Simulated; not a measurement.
Pariser-Parr-Pople SCF with singles CI, for the molecule C=C1C=CC(O)=C1 (SMILES; centres numbered as the heavy atoms are written), step by step. Computed by a small Python program that keeps every step. Settings: charge = 0, gamma = MN, start = huckel, damping = 0, iteration cap = 89, excitations kept = 9. Command: `OMP_NUM_THREADS=1 python calculate.py 26481 26482 out.jsonl` (the two numbers bound the seeds that draw the settings). One thread of a shared host (Intel(R) Xeon(R) Processor @ 2.60GHz), about 0.01 s of CPU time with the checks. Later iterations appear only in the table of the cycle.

## PPP integrals

Centres (angstrom, eV; a flat drawing with bonds scaled to 1.40 angstrom):
```
centre          x          y  core charge z          W   gamma_rr
1C       2.464000  -0.572000              1  11.160000  11.130000
2C       1.133000  -0.139000              1  11.160000  11.130000
3C       0.700000   1.192000              1  11.160000  11.130000
4C      -0.700000   1.192000              1  11.160000  11.130000
5C      -1.133000  -0.139000              1  11.160000  11.130000
6O      -2.464000  -0.572000              2  33.000000  21.500000
7C       0.000000  -0.962000              1  11.160000  11.130000
```

Resonance integrals (eV):
```
i  j       beta
1  2  -2.390000
2  3  -2.390000
3  4  -2.390000
4  5  -2.390000
5  6  -2.240000
5  7  -2.390000
7  2  -2.390000
```

Mataga-Nishimoto: gamma = 14.399645/(R + a), a = 2 x 14.399645/(gamma_rr + gamma_ss); H_rr = -W_r - sum_(s != r) z_s gamma_rs; H_rs = beta for bonds.

repulsion gamma_rs (eV), order 1C, 2C, 3C, 4C, 5C, 6O, 7C:
```
[[11.130000, 5.346212, 3.800942, 2.928971, 2.928700, 2.478168, 3.800941],
 [5.346212, 11.130000, 5.346212, 4.045936, 4.045107, 3.195965, 5.344818],
 [3.800942, 5.346212, 11.130000, 5.345539, 4.045936, 3.196289, 4.046371],
 [2.928971, 4.045936, 5.345539, 11.130000, 5.346212, 4.263688, 4.046371],
 [2.928700, 4.045107, 4.045936, 5.346212, 11.130000, 6.309373, 5.344818],
 [2.478168, 3.195965, 3.196289, 4.263688, 6.309373, 21.500000, 4.263687],
 [3.800941, 5.344818, 4.046371, 4.046371, 5.344818, 4.263687, 11.130000]]
```

core matrix H (eV), order 1C, 2C, 3C, 4C, 5C, 6O, 7C:
```
[[-34.922101, -2.390000, 0.000000, 0.000000, 0.000000, 0.000000, 0.000000],
 [-2.390000, -41.680216, -2.390000, 0.000000, 0.000000, 0.000000, -2.390000],
 [0.000000, -2.390000, -40.137579, -2.390000, 0.000000, 0.000000, 0.000000],
 [0.000000, 0.000000, -2.390000, -41.400407, -2.390000, 0.000000, 0.000000],
 [0.000000, 0.000000, 0.000000, -2.390000, -45.489520, -2.240000, -2.390000],
 [0.000000, 0.000000, 0.000000, 0.000000, -2.240000, -56.707171, 0.000000],
 [0.000000, -2.390000, 0.000000, 0.000000, -2.390000, 0.000000, -42.270694]]
```

## Starting guess

pi electrons, sum of z_r less the charge = 8

Orbitals of the Hueckel matrix of the beta values.

P at the start, order 1C, 2C, 3C, 4C, 5C, 6O, 7C:
```
[[1.182651, 0.708557, 0.107733, -0.287758, -0.174749, 0.520659, -0.261825],
 [0.708557, 1.028560, 0.420798, -0.067016, -0.061602, -0.163782, 0.533807],
 [0.107733, 0.420798, 1.049478, 0.827730, -0.067766, -0.284358, -0.195667],
 [-0.287758, -0.067016, 0.827730, 1.048728, 0.427152, 0.100269, -0.180775],
 [-0.174749, -0.061602, -0.067766, 0.427152, 1.029695, 0.684702, 0.555804],
 [0.520659, -0.163782, -0.284358, 0.100269, 0.684702, 1.236437, -0.294036],
 [-0.261825, 0.533807, -0.195667, -0.180775, 0.555804, -0.294036, 1.424450]]
```

## Iteration 1: Fock matrix

F_rr = H_rr + P_rr gamma_rr / 2 + sum_(s != r) P_ss gamma_rs; F_rs = H_rs - P_rs gamma_rs / 2; E = tr P (H + F) / 2 + core repulsion sum_(r<s) z_r z_s gamma_rs.

F (eV), order 1C, 2C, 3C, 4C, 5C, 6O, 7C:
```
[[-4.287030, -4.284047, -0.204743, 0.421418, 0.255894, -0.645140, 0.497590],
 [-4.284047, -4.049492, -3.514838, 0.135572, 0.124593, 0.261720, -3.816551],
 [-0.204743, -3.514838, -4.815182, -4.602331, 0.137088, 0.454446, 0.395872],
 [0.421418, 0.135572, -4.602331, -5.788163, -3.531824, -0.213758, 0.365741],
 [0.255894, 0.124593, 0.137088, -3.531824, -6.867585, -4.400021, -3.875334],
 [-0.645140, 0.261720, 0.454446, -0.213758, -4.400021, -16.801393, 0.626838],
 [0.497590, -3.816551, 0.395872, 0.365741, -3.875334, 0.626838, -5.085540]]
```

pi energy = -116.061344 eV

## Iteration 1: orbitals and new P

Diagonalise F (the basis is taken as orthonormal) and form P = 2 sum c c over the lowest orbitals.

orbital energies (eV): [-18.714225, -12.424346, -9.170253, -8.384990, -2.945160, 0.981850, 2.962738]

P after iteration 1, order 1C, 2C, 3C, 4C, 5C, 6O, 7C:
```
[[0.733822, 0.774620, 0.274830, -0.268365, -0.356706, 0.218610, 0.080825],
 [0.774620, 1.019246, 0.404384, -0.098544, -0.055102, -0.018867, 0.472190],
 [0.274830, 0.404384, 0.965918, 0.820677, -0.071968, -0.062682, -0.277779],
 [-0.268365, -0.098544, 0.820677, 1.145302, 0.433645, -0.056841, -0.179907],
 [-0.356706, -0.055102, -0.071968, 0.433645, 1.111731, 0.283616, 0.763921],
 [0.218610, -0.018867, -0.062682, -0.056841, 0.283616, 1.896204, -0.247132],
 [0.080825, 0.472190, -0.277779, -0.179907, 0.763921, -0.247132, 1.127776]]
```

## Iteration 2: Fock matrix

As before.

F (eV), order 1C, 2C, 3C, 4C, 5C, 6O, 7C:
```
[[-6.121671, -4.460641, -0.522306, 0.393016, 0.522342, -0.270876, -0.153606],
 [-4.460641, -5.702088, -3.470962, 0.199352, 0.111447, 0.030149, -3.651886],
 [-0.522306, -3.470962, -5.279455, -4.583480, 0.145590, 0.100175, 0.561998],
 [0.393016, 0.199352, -4.583480, -4.998523, -3.549180, 0.121176, 0.363986],
 [0.522342, 0.111447, 0.145590, -3.549180, -5.007941, -3.134720, -4.431509],
 [-0.270876, 0.030149, 0.100175, 0.121176, -3.134720, -11.453590, 0.526847],
 [-0.153606, -3.651886, 0.561998, 0.363986, -4.431509, 0.526847, -5.188116]]
```

pi energy = -120.461012 eV

## Iteration 2: orbitals and new P

As before.

orbital energies (eV): [-13.797414, -12.416992, -9.618699, -8.505045, -3.109450, 1.664049, 2.032168]

P after iteration 2, order 1C, 2C, 3C, 4C, 5C, 6O, 7C:
```
[[0.890894, 0.829068, 0.213866, -0.312066, -0.346332, 0.188321, 0.046984],
 [0.829068, 0.980019, 0.352872, -0.054353, -0.005905, -0.040136, 0.427935],
 [0.213866, 0.352872, 1.041688, 0.845823, -0.031750, -0.051360, -0.330063],
 [-0.312066, -0.054353, 0.845823, 1.036680, 0.414060, -0.057257, -0.090409],
 [-0.346332, -0.005905, -0.031750, 0.414060, 0.980285, 0.316948, 0.778923],
 [0.188321, -0.040136, -0.051360, -0.057257, 0.316948, 1.892887, -0.243526],
 [0.046984, 0.427935, -0.330063, -0.090409, 0.778923, -0.243526, 1.177548]]
```

## Iteration 3: Fock matrix

As before.

F (eV), order 1C, 2C, 3C, 4C, 5C, 6O, 7C:
```
[[-5.691447, -4.606187, -0.406447, 0.457016, 0.507151, -0.233345, -0.089292],
 [-4.606187, -5.391342, -3.333265, 0.109954, 0.011943, 0.064136, -3.533617],
 [-0.406447, -3.333265, -5.392169, -4.650691, 0.064229, 0.082080, 0.667779],
 [0.457016, 0.109954, -4.650691, -5.412118, -3.496827, 0.122063, 0.182914],
 [0.507151, 0.011943, 0.064229, -3.496827, -5.467171, -3.239870, -4.471600],
 [-0.233345, 0.064136, 0.082080, 0.122063, -3.239870, -12.063451, 0.519160],
 [-0.089292, -3.533617, 0.667779, 0.182914, -4.471600, 0.519160, -5.373414]]
```

pi energy = -120.740658 eV

## Iteration 3: orbitals and new P

As before.

orbital energies (eV): [-14.236999, -12.524115, -9.802696, -8.732791, -2.812454, 1.439191, 1.878752]

P after iteration 3, order 1C, 2C, 3C, 4C, 5C, 6O, 7C:
```
[[0.876552, 0.842074, 0.206227, -0.308665, -0.324794, 0.166035, 0.069346],
 [0.842074, 0.986249, 0.349132, -0.053473, -0.012194, -0.030674, 0.406054],
 [0.206227, 0.349132, 1.035979, 0.845996, -0.045236, -0.036018, -0.339455],
 [-0.308665, -0.053473, 0.845996, 1.050363, 0.415933, -0.070364, -0.075297],
 [-0.324794, -0.012194, -0.045236, 0.415933, 0.994265, 0.308624, 0.789957],
 [0.166035, -0.030674, -0.036018, -0.070364, 0.308624, 1.899591, -0.246437],
 [0.069346, 0.406054, -0.339455, -0.075297, 0.789957, -0.246437, 1.157001]]
```

## Convergence

Stop when output and input P, before any damping, agree to 1e-7.

Course of the cycle:
```
iteration         E (eV)  largest |P(out) - P(in)|
1          -116.06134399                  6.60e-01
2          -120.46101231                  1.57e-01
3          -120.74065769                  2.24e-02
4          -120.76167319                  1.18e-02
5          -120.76620996                  6.47e-03
6          -120.76747439                  3.79e-03
7          -120.76786028                  2.22e-03
8          -120.76798322                  1.29e-03
9          -120.76802325                  7.45e-04
10         -120.76803641                  4.30e-04
11         -120.76804076                  2.48e-04
...                  ...                       ...
16         -120.76804291                  1.58e-05
17         -120.76804292                  9.07e-06
18         -120.76804292                  5.23e-06
19         -120.76804292                  3.01e-06
20         -120.76804292                  1.73e-06
21         -120.76804292                  9.99e-07
22         -120.76804292                  5.76e-07
23         -120.76804292                  3.32e-07
24         -120.76804292                  1.91e-07
25         -120.76804292                  1.10e-07
26         -120.76804292                  6.35e-08
```

Converged in 26 iterations.

## Converged orbitals

Charges are z - P_rr.

orbital energies (eV): [-14.153950, -12.492529, -9.802740, -8.760222, -2.800050, 1.494086, 1.829730]

coefficients, order 1C, 2C, 3C, 4C, 5C, 6O, 7C:
```
[[0.142952, -0.365101, -0.494745, -0.200939, 0.666468, -0.103197, -0.326017],
 [0.279855, -0.527706, -0.359249, -0.081039, -0.311470, 0.189286, 0.612158],
 [0.235916, -0.371042, 0.342918, -0.461197, -0.373727, -0.477211, -0.330111],
 [0.299342, -0.190060, 0.609085, -0.156830, 0.341234, 0.601407, 0.023656],
 [0.503678, 0.064445, 0.227547, 0.435039, 0.310820, -0.537095, 0.340645],
 [0.637270, 0.599330, -0.274893, -0.332609, -0.136373, 0.144963, -0.094254],
 [0.310129, -0.226015, -0.101221, 0.644879, -0.295784, 0.233698, -0.533403]]
```

pi charges: [0.122233, 0.015161, -0.047249, -0.042618, 0.002237, 0.096991, -0.146755]

## Singles CI, singlets

Over the 9 single excitations with the smallest orbital gaps: A = (e_a - e_i) delta + 2 (ia|jb) - (ij|ab), with (pq|rs) = sum c_mp c_mq gamma_mn c_nr c_ns. f = 2/3 w |mu|^2 in atomic units, mu = sqrt2 sum c_ia sum_m c_mi c_ma R_m.

singlet CI matrix (eV), order 4>5, 3>5, 2>5, 4>6, 4>7, 3>6, 1>5, 3>7, 2>6:
```
[[2.579389, 0.542833, 0.057235, -0.158605, 0.466339, -0.047086, -0.126473, -0.240752, 0.086734],
 [0.542833, 4.538643, 0.160557, -0.642832, -0.143027, 0.268588, 0.043580, -0.220227, -0.234989],
 [0.057235, 0.160557, 6.434717, 0.229864, -0.083536, -0.238662, 0.138206, -0.329839, -0.008776],
 [-0.158605, -0.642832, 0.229864, 6.728743, -0.145744, -0.096468, -0.356789, -0.363669, 0.182903],
 [0.466339, -0.143027, -0.083536, -0.145744, 7.113983, 0.208479, 0.256453, 0.066449, 0.114570],
 [-0.047086, 0.268588, -0.238662, -0.096468, 0.208479, 7.833587, 0.228993, 0.102592, 0.062610],
 [-0.126473, 0.043580, 0.138206, -0.356789, 0.256453, 0.228993, 7.939547, 0.195060, -0.008707],
 [-0.240752, -0.220227, -0.329839, -0.363669, 0.066449, 0.102592, 0.195060, 7.885900, -0.193227],
 [0.086734, -0.234989, -0.008776, 0.182903, 0.114570, 0.062610, -0.008707, -0.193227, 9.980282]]
```

singlet excitation energies (eV): [2.373528, 4.399759, 6.289192, 6.775981, 7.080877, 7.720558, 7.849298, 8.514732, 10.030866]

oscillator strengths: [0.030123, 0.663824, 0.246283, 0.818635, 0.168234, 0.034947, 0.302594, 0.145224, 0.043909]

## Singles CI, triplets

Over the 9 single excitations with the smallest orbital gaps: A = (e_a - e_i) delta - (ij|ab), with (pq|rs) = sum c_mp c_mq gamma_mn c_nr c_ns.

triplet CI matrix (eV), order 4>5, 3>5, 2>5, 4>6, 4>7, 3>6, 1>5, 3>7, 2>6:
```
[[1.148018, -0.067078, -0.460918, 0.252990, -0.845771, 0.561275, -0.053404, 0.265988, -0.463248],
 [-0.067078, 1.653571, -0.682006, 0.561275, 0.265988, -0.443999, 0.067822, 0.209918, 0.461123],
 [-0.460918, -0.682006, 4.712997, -0.463248, 0.366930, 0.461123, 0.674404, 0.865740, 0.206930],
 [0.252990, 0.561275, -0.463248, 4.775657, 0.495315, 0.408019, 0.430724, 0.294011, -0.213666],
 [-0.845771, 0.265988, 0.366930, 0.495315, 4.927309, 0.294011, -0.278019, 0.088133, -0.596415],
 [0.561275, -0.443999, 0.461123, 0.408019, 0.294011, 5.689653, -0.511804, -0.263993, 0.738874],
 [-0.053404, 0.067822, 0.674404, 0.430724, -0.278019, -0.511804, 6.932290, -0.385858, 0.374943],
 [0.265988, 0.209918, 0.865740, 0.294011, 0.088133, -0.263993, -0.385858, 6.629334, -0.227825],
 [-0.463248, 0.461123, 0.206930, -0.213666, -0.596415, 0.738874, 0.374943, -0.227825, 9.091498]]
```

triplet excitation energies (eV): [0.752900, 1.312852, 3.357532, 5.032280, 5.410281, 6.042452, 6.953506, 7.270437, 9.428086]
